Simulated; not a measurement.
# Changing the temperature T

Model: competing polymorphs of an oxide film: bulk, surface, grain-boundary, dopant and field terms. Computed by a small Python program. Command: `OMP_NUM_THREADS=1 python calculate.py 3013521 3013522 out.jsonl polymorph sweep`. One thread of a shared host (Intel(R) Xeon(R) Processor @ 2.30GHz), about 0.01 s of CPU time with the checks.

Phases: monoclinic m (reference), polar orthorhombic o, tetragonal t. Free energies per formula unit (f.u.); 1 J/m^2 x angstrom^3/nm = 6.241509 meV.

Inputs (values chosen for the exercise, of the order of those of hafnia and zirconia): energy of the polar phase o over m = 60.7 meV/f.u.; energy of the tetragonal phase t over m = 165 meV/f.u.; entropy of o over m = 0.0044 meV/(f.u. K); entropy of t over m = 0.056 meV/(f.u. K); surface energy of m = 3.45 J/m^2; surface energy of o = 2.94 J/m^2; surface energy of t = 2.8 J/m^2; grain-boundary energy over surface energy = 0.55; volume per formula unit Omega = 32.9 angstrom^3; film thickness h = 16 nm; grain radius R = 17 nm; dopant content x = 2 %; shift of o per % of dopant = -7.5 meV/f.u.; shift of t per % of dopant = -18 meV/f.u.; width sigma of ln R = 0.44; interlayer thickness (SiO2) = 0.92 nm.

Geometry: columnar grains in a film.

permittivities of m, o, t: [18, 28, 37]

Method:
- Bulk term b = H - T S + (shift) x, zero for m. The undoped bulk turns from m to t at T = H_t/S_t.
- Area per volume: A = 2/h + f_b/R (two free faces; the side wall 2/R is shared by two grains and carries f_b gamma); G = b + gamma Omega A.
- With G = b + gamma Omega A (b the bulk free energy per formula unit, A the area per volume), two phases i, j cross at A_ij = (b_j - b_i)/(Omega (gamma_i - gamma_j)); o has a window only if A_mo < A_ot.
- Grain radii are log-normal by volume with median R and width sigma; the share with A above A* is that with radius below R*, R* = f_b/(A* - 2/h) (all grains if A* <= 2/h), share = (1/2) erfc[-ln(R*/R)/(sqrt 2 sigma)]. Effective permittivity of a layer of thickness h built of such grains, taken in parallel: sum of share x eps; EOT = interlayer + 3.9 h/eps.

One run for each value:
```
temperature T (K)  G(o) - G(m) (meV/f.u.)  G(t) - G(o) (meV/f.u.)  share of o  A_ot (1/nm)
200                                 28.34                   68.46   1.848e-07        2.539
350                                 27.68                   60.72   2.375e-07        2.269
500                                 27.02                   52.98   3.060e-07        2.000
650                                 26.36                   45.24   3.956e-07        1.731
800                                 25.70                   37.50   5.132e-07        1.462
950                                 25.04                   29.76   6.679e-07        1.192
1100                                24.38                   22.02   8.722e-07        0.923
1250                                23.72                   14.28   1.143e-06        0.654
1400                                23.06                    6.54   4.023e-07        0.385
```

What does the table show, and why?

Over the rows, G(o) - G(m) (meV/f.u.) falls from 28.3 to 23.1; G(t) - G(o) (meV/f.u.) falls from 68.5 to 6.54; share of o goes from 1.85e-7 through a maximum among these rows, 1.14e-6 at 1250, to 4.02e-7. G(t) - G(o) falls by 0.052 meV per kelvin, the entropy excess of t over o.

Caution (all rows): this is an equilibrium ranking; real films often keep the phase that nucleates first on cooling from t.

Extremes, crossings and ranges named in words are read from the listed rows.
